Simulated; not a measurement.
Inputs raised by 2 %, one at a time: deep trap from a strong local potential in a two-band host (Koster-Slater model with semi-elliptic bands). Computed by a small Python program. Command: `OMP_NUM_THREADS=1 python calculate.py 3000289 3000290 out.jsonl deeptrap sens`. One thread of a shared host (Intel(R) Xeon(R) Processor @ 2.30GHz), about 0.02 s of CPU time with the checks.

The valence band spans -2 W_v to 0 and the conduction band E_g to E_g + 2 W_c. The orbital at the impurity site has weight f_v in the valence band and 1 - f_v in the conduction band, each spread as a semi-ellipse (2/(pi W^2)) sqrt(W^2 - x^2) about the band centre. The impurity adds U to this orbital. Spin is left out.

Inputs (values chosen for the exercise, with a gap close to that of GaAs): gap E_g = 1.44 eV; half-width of the valence band W_v = 5.5 eV; half-width of the conduction band W_c = 2.1 eV; valence weight f_v of the site orbital = 0.55; impurity potential U = 34.2 eV.

Impurity: repulsive, acceptor-like.

Method:
- In the gap G(E) = f_v (2/W_v^2)[x - sqrt(x^2 - W_v^2)] - (1 - f_v)(2/W_c^2)[y - sqrt(y^2 - W_c^2)], x = E + W_v, y = E_g + W_c - E.
- G falls across the gap from G(0) to G(E_g). A repulsive U binds if U > 1/G(0), an attractive one if U < 1/G(E_g); the vacancy level (U infinite) solves G(E) = 0 (bisection).
- The trap level solves G(E) = 1/U (bisection). With D = -dG/dE = D_v + D_c, D_v = f_v (2/W_v^2)[x/sqrt(x^2 - W_v^2) - 1] and D_c = (1 - f_v)(2/W_c^2)[y/sqrt(y^2 - W_c^2) - 1], the weight on the impurity orbital is 1/(U^2 D) and the conduction-band character is D_c/D.

Runs:
```
input moved                                 from      to  trap level E_t (eV)  weight on the impurity orbital  vacancy level (eV)  conduction-band character
base run                                       -       -             0.057870                       0.0031896             0.20792                    0.19311
gap E_g (eV)                                1.44  1.4688             0.063512                       0.0033425             0.21867                    0.19862
half-width of the valence band W_v (eV)      5.5    5.61             0.046418                       0.0029510             0.19157                    0.17702
half-width of the conduction band W_c (eV)   2.1   2.142             0.063330                       0.0033343             0.21801                    0.19925
valence weight f_v of the site orbital      0.55   0.561             0.086158                       0.0037732             0.25186                    0.22807
impurity potential U (eV)                   34.2  34.884             0.060027                       0.0031172             0.20792                    0.19669
```

Exponents ln(y'/y) / ln(x'/x):
```
input                                   trap level E_t  weight on the impurity orbital  vacancy level  conduction-band character
gap E_g                                          4.698                           2.363          2.544                      1.421
half-width of the valence band W_v             -11.136                          -3.926         -4.135                     -4.394
half-width of the conduction band W_c            4.553                           2.240          2.392                      1.581
valence weight f_v of the site orbital          20.098                           8.484          9.681                      8.402
impurity potential U                             1.848                          -1.161          0.000                      0.928
```

To which inputs is each result most sensitive?

Among the inputs moved here: trap level E_t answers most in size to valence weight f_v of the site orbital (exponent +20.098), next to half-width of the valence band W_v (-11.136). Weight on the impurity orbital answers most in size to valence weight f_v of the site orbital (exponent +8.484), next to half-width of the valence band W_v (-3.926). Vacancy level answers most in size to valence weight f_v of the site orbital (exponent +9.681), next to half-width of the valence band W_v (-4.135); its exponent is below 0.0005 for impurity potential U. conduction-band character answers most in size to valence weight f_v of the site orbital (exponent +8.402), next to half-width of the valence band W_v (-4.394).
